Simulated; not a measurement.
# Worked calculation: p-channel MOS with a buried SiGe layer: buried and surface channels

Computed by a small program: `OMP_NUM_THREADS=1 python calculate.py 2042030 2042031 out.jsonl`, one thread of a shared Intel Xeon 2.30GHz, about 0.02 s for the whole run. Printed values are rounded.

Gate, insulator, undoped silicon cap (tc), undoped SiGe layer (tw), n-type body with full ionisation. One permittivity for all semiconductor layers. u is the upward band bending at the top of the SiGe layer, where the buried holes p2 sit as a sheet; the surface holes p1 sit at the insulator. Each sheet is one two-dimensional band: p = D Vt ln(1 + exp(eta)), D = m m0 q/(pi hbar^2). E0 = Eg - Vt ln(Nc/Nd) is the height of the Fermi level above the valence edge in the neutral body. Cox = eps0 eox/tox.

Values chosen for this exercise; band and dielectric values close to those of silicon:
- T = 350 K (temperature)
- Eg = 1.13 eV (band gap)
- eps_r = 11.9 (relative permittivity)
- Nc = 3.48e19 cm^-3 (conduction-band density of states at T)
- eox = 3.9 (relative permittivity of the gate insulator (close to silicon dioxide))
- tox = 3.5 nm (insulator thickness)
- Nd = 7.9e16 cm^-3 (donor density of the body below the channel)
- Vfb = 0.23 V (flat-band voltage)
- x = 0.18 (germanium fraction of the buried layer)
- kv = 0.81 eV (valence-band offset per unit of x)
- tc = 3.2 nm (silicon cap thickness)
- tw = 3.6 nm (thickness of the SiGe layer)
- m1 = 0.54 m0 (density-of-states mass of holes at the surface)
- m2 = 0.24 m0 (density-of-states mass of holes in the SiGe)
- u1 = 69 cm^2/(V s) (hole mobility at the surface)
- u2 = 170 cm^2/(V s) (hole mobility in the SiGe)
- Eq = 0.03 eV (quantisation energy, taken equal in both channels)
- Vg = -1.03 V (gate voltage)

Constants: q = 1.602176634e-19 C, kB = 1.380649e-23 J/K, hbar = 1.054571817e-34 J s, m0 = 9.1093837015e-31 kg, Vt = kB T/q, eps0 = 8.8541878128e-14 F/cm where lengths are in cm. Results are converted to the units shown.

Range of the model: Fixed quantisation energies and sheet charges are rough: real levels rise with the field, and thin caps let the two channels merge.

## Starting value

u = 0.83 V.

u at the start = 0.83 V

## Iteration 1: new u

Depletion below the SiGe: u - Vt = q Nd W^2/(2 eps0 eps_r) + q Nd W tw/(eps0 eps_r); N_dep = Nd W; eta2 = (u + kv x - Eq - E0)/Vt; us = u + q (N_dep + p2) tc/(eps0 eps_r); eta1 = (us - Eq - E0)/Vt; Vg = Vfb - us - q (N_dep + p1 + p2)/Cox. Newton step u(new) = u - (Vg(u) - Vg)/s, s = dVg/du by central differences over 1e-6 V.

W = 111.8534 nm
N_dep = 8.836418e11 cm^-2
p2 = 2.066781e12 cm^-2
us = 0.9735651 V
p1 = 4.405300e12 cm^-2
Vg(u) = -1.938077 V
s = -71.71850
u after iteration 1 = 0.8173383 V

## Iteration 2: new u

As before.

W = 110.9368 nm
N_dep = 8.764008e11 cm^-2
p2 = 1.504260e12 cm^-2
us = 0.9331793 V
p1 = 1.456449e12 cm^-2
Vg(u) = -1.326296 V
s = -30.16824
u after iteration 2 = 0.8075169 V

## Course of the iteration

Stop when the step is below 1e-10 V, or after 40 iterations.

Course of the iteration:

| iteration | u before the step (V) | step (V) |
|---|---|---|
| 1 | 0.83 | -0.0127 |
| 2 | 0.8173383 | -9.82e-3 |
| 3 | 0.8075169 | -4.80e-3 |
| 4 | 0.8027216 | -7.40e-4 |
| 5 | 0.8019814 | -1.39e-5 |
| 6 | 0.8019676 | -4.68e-9 |
| 7 | 0.8019676 | < 1e-14 |

Converged in 7 iterations.

## Hole sheets and mean mobility

converged u = 0.8019676 V

Depletion below the SiGe: u - Vt = q Nd W^2/(2 eps0 eps_r) + q Nd W tw/(eps0 eps_r); N_dep = Nd W; eta2 = (u + kv x - Eq - E0)/Vt; us = u + q (N_dep + p2) tc/(eps0 eps_r); eta1 = (us - Eq - E0)/Vt; Vg = Vfb - us - q (N_dep + p1 + p2)/Cox. Share p2/(p1 + p2); mean mobility (u1 p1 + u2 p2)/(p1 + p2); field in the cap q (N_dep + p2)/(eps0 eps_r).

p2 = 9.896509e11 cm^-2
p1 = 4.068638e11 cm^-2
share in the SiGe = 70.86577 %
mean mobility = 140.5744 cm^2/(V s)
field in the cap = 0.2824030 MV/cm
drop across the cap = 0.09036897 V

The drop across the cap is 0.620 of the offset kv x = 0.146 eV, so the surface is the shallower well for holes.
